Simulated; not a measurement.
Schottky barriers and band offsets from neutrality levels, step by step. Values are carried at full precision from step to step, so a last printed digit may differ when a step is redone from the rounded ones.

Pinning factor S = 1/(1 + 0.1 (eps - 1)^2); depth of the neutrality level below vacuum PhiN = chi + Eg - EN. Barrier for electrons phi_n = S (WM - PhiN) + (PhiN - chi), for holes phi_p = Eg - phi_n; effective work function PhiN + S (WM - PhiN).

Constants: e^2/(4 pi eps0) = 14.39964547 eV angstrom.

Values chosen for the exercise:
```
symbol  value  unit      meaning
Eg1     3.24   eV        gap of material 1, near SiC
chi1    3.23   eV        its electron affinity
eps1    6.53             its optical dielectric constant
EN1     1.62   eV        its neutrality level above the valence top
WM      5.18   eV        work function of a metal
Eg2     3.05   eV        gap of material 2, near TiO2
chi2    3.8    eV        its electron affinity
eps2    7.67             its optical dielectric constant
EN2     2.21   eV        its neutrality level above the valence top
dl      4.8    angstrom  width of the interface dipole layer
ei      1.5              its dielectric constant
```

## Barrier of a metal contact

Compare with the Schottky-Mott value WM - chi (S = 1) and full pinning (S = 0).

S = 0.2464
PhiN = 4.850 eV
phi_n = 1.701 eV
phi_p = 1.539 eV
phi_n for S = 1 and S = 0 (eV): 1.950  1.620

The barrier lies 25 % of the way from the pinned to the Schottky-Mott value.

## Band offsets of two materials

Offset of the conduction edges, dEc = Ec(2) - Ec(1) = (chi1 - PhiN1) - (chi2 - PhiN2) + S (PhiN1 - PhiN2), PhiN = chi + Eg - EN, S = 1/(1 + 0.1 (eps - 1)^2) of the material with the wider gap; dEv = Ev(1) - Ev(2) = Eg2 - Eg1 - dEc.

Compare with the affinity rule (S = 1) and aligned neutrality levels (S = 0).

PhiN1, PhiN2 (eV): 4.850  4.640

S = 0.2464
dEc = -0.728 eV
dEv = 0.538 eV
dEc for S = 1 and S = 0 (eV): -0.570  -0.780

As a gate insulator on material 1, material 2 should offer 1 eV at each edge; it fails at both (smaller barrier -0.73 eV, for electrons).

## The density of gap states that S implies

S and PhiN are those of material 1, from the metal contact. In the picture of a dipole layer, S = 1/(1 + 4 pi (e^2/4 pi eps0) D dl/ei) with D states per area and energy. The charge in the gap states is D (WM - PhiN) S electrons missing per area, and the dipole step is (1 - S)(WM - PhiN). 1 angstrom^-2 = 1e16 cm^-2.

D = 5.281e+13 1/(cm^2 eV)
electrons missing from the gap states (negative: in excess) = 4.29e+12 cm^-2
dipole step = 0.249 eV

A surface holds about 1e15 atoms per cm^2, so 0.4 % of an electron per atom makes this step.

## Checks

- Offset for S = 1 against the difference of the affinities (eV): both -0.570.

(a small program, `OMP_NUM_THREADS=1 python calculate.py 1880259 1880260 out.jsonl`, Intel(R) Xeon(R) Processor @ 2.30GHz, 1 thread, shared host, about 0.01 s.)

Time and hardware: the run behind this took under 0.01 s on one thread of Intel Xeon at 2.3 GHz. The machine was shared with other jobs.
